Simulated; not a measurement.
Heavy doping: band filling, gap narrowing, band tails and the effective intrinsic density: one step, computed by a small program.

An n-type crystal above its Mott density, with all dopants ionised: n = N_D - N_A, ionised centres N_I = N_D + N_A. Valleys are taken as spherical with mass m_e.

Question. Band filling. n = M_c (1/(2 pi^2)) (m_e/(hbar^2/2m_0))^(3/2) int sqrt(E (1 + aE)) (1 + 2 aE) f dE with a = (1 - m_e)^2/E_g, f = 1/(1 + exp((E - E_F)/k_B T)); trapezoid rule in t = sqrt(E/k_B T), step 0.02 up to 12; E_F by bisection from the band edge. At T = 0, E_F (1 + a E_F) = (hbar^2/2m_0) k_F^2/m_e; dn/dE_F uses f (1 - f)/k_B T in place of f.

Inputs (values chosen for the exercise, modelled on GaN): gap E_g = 3.49 eV; electron mass m_e = 0.193 m_0; valleys M_c = 1; temperature T = 300 K.

Conduction band: non-parabolic (Kane).

n = 1.26e+19 cm^-3

k_F = 0.07198862 1/angstrom

Constants: k_B = 8.617333262e-05 eV/K; hbar^2/(2 m_0) = 3.80998212 eV angstrom^2.

Give: E_F above the band edge; E_F at T = 0; E_F/k_B T; dn/dE_F.

Answer.

E_F above the band edge = 93.81 meV

E_F at T = 0 = 100.4 meV

E_F/k_B T = 3.629

dn/dE_F = 1.788e+20 cm^-3/eV

Timing: the run behind this took 0.03 s (wall time) on one thread of Intel Xeon at 2.3 GHz. The host was shared with other jobs.
